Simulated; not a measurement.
Worked calculation: time-domain thermoreflectance: layered heat flow under a modulated pulse train, and what the signal ratio measures. Computed by a small Python program that keeps every step. Command: `OMP_NUM_THREADS=1 python calculate.py 3111327 3111328 out.jsonl tdtr walk`. One thread of a shared host (Intel(R) Xeon(R) Processor @ 2.30GHz), about 0.2 s of CPU time with the checks. Intermediate numbers are printed to about 6 digits and carried at full precision; extremes and crossings named in words are read from the listed rows.

Pulses repeat at 80 MHz; heat is laid down at the surface, all layers are isotropic, and the film is in perfect contact with the substrate.

Inputs (values chosen for the exercise, modelled on aluminium on GaAs): metal thickness d = 110 nm; metal conductivity = 180 W/(m K); metal heat capacity = 2.42 MJ/(m^3 K); boundary conductance G under the metal = 90 MW/(m^2 K); film thickness = 18 nm; film conductivity = 14 W/(m K); film heat capacity = 2.1 MJ/(m^3 K); substrate conductivity kappa = 46.4 W/(m K); substrate heat capacity C = 1.72 MJ/(m^3 K); modulation frequency f = 9.8 MHz; spot radius w (1/e^2, pump and probe) = 15 micrometre; delay t = 780 ps.

Stack: metal, film, substrate.

## Length and time scales

Penetration depth sqrt(kappa/(pi f C)); effusivity sqrt(kappa C); cooling time of the metal d C_m/G; Kapitza length kappa/G.

penetration depth = 0.936067 micrometre

effusivity = 8933.53 W s^(1/2)/(m^2 K)

cooling time of the metal = 2957.78 ps

Kapitza length = 515.556 nm

depth over spot radius = 0.0624044

## Impedance at k = 0 and the modulation frequency

For radial wave number k and angular frequency W each layer has u = sqrt(4 pi^2 k^2 + i W C/kappa) and gamma = kappa u. Surface impedance from below: Z = 1/gamma for the substrate; a layer of thickness L maps Z to (Z + tanh(u L)/gamma)/(1 + gamma Z tanh(u L)); a boundary adds 1/G. Take k = 0 and W = 2 pi f.

Z of the substrate = 10.0869-10.0869i m^2 K/GW

Z at the surface = 15.2477-13.3656i m^2 K/GW

## Response at the modulation frequency

Response per absorbed watt H(W) = 2 pi int_0^(2/w) Z(k, W) exp(-pi^2 k^2 w^2) k dk by 20 Gauss-Legendre points.

H(2 pi f) = 0.0215958-0.0187035i K/mW

phase of H(2 pi f) = -40.8949 degrees

## Signal at one delay

Signal: X + iY = sum_(m = -M..M) H(2 pi (f + m f_r)) exp(i 2 pi m f_r t) exp(-pi (m/M)^2 x 4), f_r = 80 MHz, M = 4000, with H(-W) the complex conjugate of H(W); V_in = X, V_out = Y, ratio = -V_in/V_out.

V_in = 0.0553604 K/mW

V_out = -0.0179550 K/mW

ratio -V_in/V_out = 3.08328

## Ratio and sensitivities against delay

Sensitivity S = ln(ratio'/ratio)/ln(1.01) for a rise of one input by 1 %.

Ratio and sensitivities:
```
t (ps)    ratio  S to kappa     S to G     S to d    S to C      S to w  S to film conductivity
100     4.14784    0.388582   0.241073  -0.985579  0.386078  -0.0260508               0.0297128
200     3.93195    0.380916   0.211190  -0.991265  0.378380  -0.0254280               0.0269512
400     3.59145    0.366406   0.161610  -0.906796  0.363814  -0.0243194               0.0216845
800     3.06032    0.341587   0.086054  -0.770742  0.338863  -0.0226029               0.0131765
1500    2.41678    0.308686  -0.004721  -0.599834  0.305678  -0.0206529               0.0025836
2500    1.82817    0.276388  -0.088789  -0.436782  0.272867  -0.0192332              -0.0074788
4000    1.28724    0.246572  -0.170086  -0.280564  0.242038  -0.0188618              -0.0173952
```

The largest sensitivity in size at 100 ps is to d (-0.99). The sensitivity to G changes sign between 800 and 1500 ps, which helps to separate G from inputs whose sensitivity keeps its sign. kappa and C enter almost alike, through the effusivity. At 400 ps an error of 3 % in d passes on as 7 % in kappa.

Checks made by the program: steady rise of a bare substrate, 1/(2 sqrt(pi) w kappa), from the same quadrature (relative difference below 1e-10).
